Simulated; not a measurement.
# Which input was changed?

Model: transient enhanced diffusion after implantation: plus-n interstitials, dissolving clusters and loss to the surface. Computed by a small Python program. Command: `OMP_NUM_THREADS=1 python calculate.py 3000742 3000743 out.jsonl ted which`. One thread of a shared host (Intel(R) Xeon(R) Processor @ 2.30GHz), about 0.05 s of CPU time with the checks.

The implant leaves n Q interstitials in clusters at depth R_p. While clusters last they hold the free interstitials at a supersaturation S = C_I/C_I*; interstitials drain to the surface, and the part f_I of the dopant diffusion that uses interstitials speeds up in proportion to S.

Inputs (values chosen for the exercise, modelled on arsenic in silicon): dopant prefactor D0 = 9.88 cm^2/s; dopant activation energy E = 3.96 eV; interstitial share f_I of the diffusion = 0.4; prefactor of D_I C_I* = 1.7e+26 1/(cm s); activation energy of D_I C_I* = 4.95 eV; prefactor S0 of the supersaturation = 0.00018; energy E_S of the supersaturation = 1.55 eV; implant dose Q = 5.1e+13 1/cm^2; interstitials kept per ion n = 1.5; depth of the damage R_p = 15 nm; surface recombination length L_s = 6 nm; starting width of the dopant profile sigma_0 = 31 nm; anneal (peak) temperature T = 875 C; hold time t = 290 s.

Anneal: isothermal.

Constants: k_B = 8.617333262e-05 eV/K.

Method:
- D* = D0 exp(-E/(k_B T)); D_I C_I* = P0 exp(-E_I/(k_B T)); S = 1 + S0 exp(E_S/(k_B T)); flux to the surface J = D_I C_I* (S - 1)/(R_p + L_s); D/D* = f_I S + (1 - f_I)/S, taking vacancies as depleted to 1/S. 1 nm = 1e-7 cm.
- Temperatures in kelvin are T(C) + 273.15.
- The clusters last tau = n Q/J. If they dissolve fully at this T, the extra budget is (D/D* - 1) D* tau.
- Isothermal: T is constant for the time t. Integrate dN/dt = -J while N > 0 from N = n Q, and d(Dt)/dt = D* (D/D*) while N > 0, D* afterwards; sigma^2 = sigma_0^2 + 2 (Dt).

Problem. One of these inputs alone was changed, within the range given: surface recombination length L_s (3 to 12); anneal (peak) temperature T (660 to 1150); hold time t (145 to 580); starting width of the dopant profile sigma_0 (15.5 to 62). Which one, and to what value?

Results:
```
run     duration tau (s)  final width sigma (nm)  enhancement D/D*
before          4.409421                31.30346          458.5657
after           4.067166                31.28296          458.5657
```

Solution.

Each candidate set to reproduce duration tau, and what it then gives:
```
candidate                                          range searched  value needed  final width sigma (nm)  enhancement D/D*
surface recombination length L_s (nm)                     3 to 12         4.370                  31.283            458.57
anneal (peak) temperature T (C)                       660 to 1150         877.7                  31.301            442.00
hold time t (s)                                        145 to 580     no effect                       -                 -
starting width of the dopant profile sigma_0 (nm)      15.5 to 62     no effect                       -                 -
```

Only surface recombination length L_s fits every result: it went from 6 to 4.37 nm. The next best candidate, anneal (peak) temperature T, misses one result by 3.6 %.

Caution: at doses this high heavy ions amorphise the silicon, boron forms immobile clusters with interstitials, and loops may form; each changes the number of interstitials released. Caution: a constant S is a simplification: real clusters ripen, so S falls during the anneal; extrinsic diffusion, dopant clustering and the effect of the surface on the dopant profile are ignored.
